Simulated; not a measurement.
# From ratio -V_in/V_out back to boundary conductance G under the metal

Model: time-domain thermoreflectance: layered heat flow under a modulated pulse train, and what the signal ratio measures. Computed by a small Python program. Command: `OMP_NUM_THREADS=1 python calculate.py 3113351 3113352 out.jsonl tdtr inv`. One thread of a shared host (Intel(R) Xeon(R) Processor @ 2.30GHz), about 0.5 s of CPU time with the checks.

Pulses repeat at 80 MHz; heat is laid down at the surface, all layers are isotropic, and the film is in perfect contact with the substrate.

Inputs (values chosen for the exercise, modelled on aluminium on GaN): metal thickness d = 99 nm; metal conductivity = 140 W/(m K); metal heat capacity = 2.42 MJ/(m^3 K); film thickness = 97 nm; film conductivity = 0.65 W/(m K); film heat capacity = 2.7 MJ/(m^3 K); substrate conductivity kappa = 178 W/(m K); substrate heat capacity C = 2.59 MJ/(m^3 K); modulation frequency f = 10 MHz; spot radius w (1/e^2, pump and probe) = 25 micrometre; delay t = 180 ps.

Stack: metal, film, substrate.

Method:
- For radial wave number k and angular frequency W each layer has u = sqrt(4 pi^2 k^2 + i W C/kappa) and gamma = kappa u. Surface impedance from below: Z = 1/gamma for the substrate; a layer of thickness L maps Z to (Z + tanh(u L)/gamma)/(1 + gamma Z tanh(u L)); a boundary adds 1/G.
- Response per absorbed watt H(W) = 2 pi int_0^(2/w) Z(k, W) exp(-pi^2 k^2 w^2) k dk by 20 Gauss-Legendre points.
- Signal: X + iY = sum_(m = -M..M) H(2 pi (f + m f_r)) exp(i 2 pi m f_r t) exp(-pi (m/M)^2 x 4), f_r = 80 MHz, M = 4000, with H(-W) the complex conjugate of H(W); V_in = X, V_out = Y, ratio = -V_in/V_out.

Task: A run gave the result below. Find the boundary conductance G under the metal, known to lie between 50 and 110 MW/(m^2 K).

ratio -V_in/V_out = 1.079935

Result:

Each step takes the trial c = (a f_b - b f_a)/(f_b - f_a), f being the result less the target and a, b, c the logarithms of the listed values; c replaces end b, the old b replaces a if the sign of f changed, and otherwise f_a is halved.

Scan of the range:
```
boundary conductance G under the metal (MW/(m^2 K))  ratio -V_in/V_out
50.0                                                           1.05927
57.0                                                           1.06782
65.0                                                           1.07512
74.2                                                           1.08132
84.6                                                           1.08642
96.5                                                           1.09059
110.0                                                          1.09393
```

False position (Illinois rule, in the logarithm of the input) inside the bracket:
```
step    end a    end b    trial  ratio -V_in/V_out
1     65.0000  74.2000  72.0346            1.08003
2     65.0000  72.0346  71.7508            1.07986
3     72.0346  71.7508  71.8796            1.07994
4     71.7508  71.8796  71.8794            1.07994
```

Ratio -V_in/V_out rises at every point of a 13-point scan of the range (every second point is shown), so one value fits; it is bracketed by 65.0 and 74.2. Answer: boundary conductance G under the metal = 71.88 MW/(m^2 K).
